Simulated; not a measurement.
From one set of inputs to another, one input at a time: sublimation growth of silicon carbide: vapour species, transport through an inert gas, growth rate and heat balance. Computed by a small Python program. Command: `OMP_NUM_THREADS=1 python calculate.py 3120149 3120150 out.jsonl pvt ladder`. One thread of a shared host (Intel(R) Xeon(R) Processor @ 2.30GHz), about 0.01 s of CPU time with the checks.

One-dimensional transport from source to seed; both surfaces are in equilibrium with SiC and carbon. Silicon is in excess in the vapour, so the carbon flux sets the growth. Molar volume of SiC 12.47 cm^3/mol; masses 28.09, 68.18 and 52.11 g/mol for Si, Si2C and SiC2.

The inputs printed are set A. Inputs not listed in the table keep their values of set A, so the rows need not describe a real material.

Inputs (values chosen for the exercise, of the order of those over SiC in contact with graphite): A(Si) = 12.8; B(Si) = 27450 K; A(Si2C) = 14.86; B(Si2C) = 34130 K; A(SiC2) = 15.09; B(SiC2) = 34140 K; seed temperature T = 2310 K; source less seed temperature = 43 K; gap L = 2.8 cm; inert gas pressure p = 3700 Pa; diffusivity at 273 K and 1e5 Pa = 0.14 cm^2/s; temperature exponent of D = 1.66; sticking coefficient alpha = 1; thermal conductivity of the crystal = 0.24 W/(cm K); heat released per mole of SiC = 564 kJ/mol; boule length = 3.2 cm.

Constants: k_B = 1.380649e-23 J/K; u = 1.6605390666e-27 kg; N_A = 6.02214076e+23 1/mol.

Method:
- log10(p_i/Pa) = A_i - B_i/T.
- Si/C = (p_Si + 2 p_Si2C + p_SiC2)/(p_Si2C + 2 p_SiC2); the carbon carried is p_Si2C + 2 p_SiC2.
- D = D0 (T_m/273)^n (1e5/p) at the mean temperature T_m. Flux of species i: J_i = (p_source - p_seed)/(R_d + R_i), R_d = k_B T_m L/D, R_i = 2 sqrt(2 pi m_i k_B T_m)/alpha for the two surfaces. Growth rate = (J_Si2C + 2 J_SiC2) V_m/N_A.
- Excess silicon = (J_Si + 2 J_Si2C + J_SiC2)/(J_Si2C + 2 J_SiC2) - 1.
- The heat of growth q = rate x heat/V_m must flow back through the boule and raises its face by q h/k. With the back of the boule held at T, the face sits at T + x where x = q(T + x, dT - x) h/k; other heat flows are left out.

Each row keeps all changes above it:
```
input moved                                     from    to  rate with self-heating (mm/h)  Si/C in the vapour at the seed  R_d/R_i for SiC2
set A                                              -     -                       0.005011                          2.3998            255.94
diffusivity at 273 K and 1e5 Pa (cm^2/s)        0.14  0.12                       0.004298                          2.3998            298.60
boule length (cm)                                3.2   2.6                       0.004299                          2.3998            298.60
thermal conductivity of the crystal (W/(cm K))  0.24  0.29                       0.004300                          2.3998            298.60
inert gas pressure p (Pa)                       3700   210                       0.070743                          2.3998             16.95
seed temperature T (K)                          2310  2270                       0.040522                          2.5938             17.29
source less seed temperature (K)                  43    18                       0.013997                          2.5938             17.40
```

Which inputs carry the difference?

Rate with self-heating goes from 0.00501 to 0.0140, a factor 2.79 in all. The largest single move comes from inert gas pressure p (a factor 16.5), and source less seed temperature works against it (a factor 0.345). Si/C in the vapour at the seed goes from 2.40 to 2.59, a factor 1.08 in all. The largest single move comes from seed temperature T (a factor 1.08). R_d/R_i for SiC2 goes from 256 to 17.4, a factor 0.0680 in all. The largest single move comes from inert gas pressure p (a factor 0.0568). The single moves hold for this order of the switches; the total does not depend on the order.

Extremes, crossings and ranges named in words are read from the listed rows.
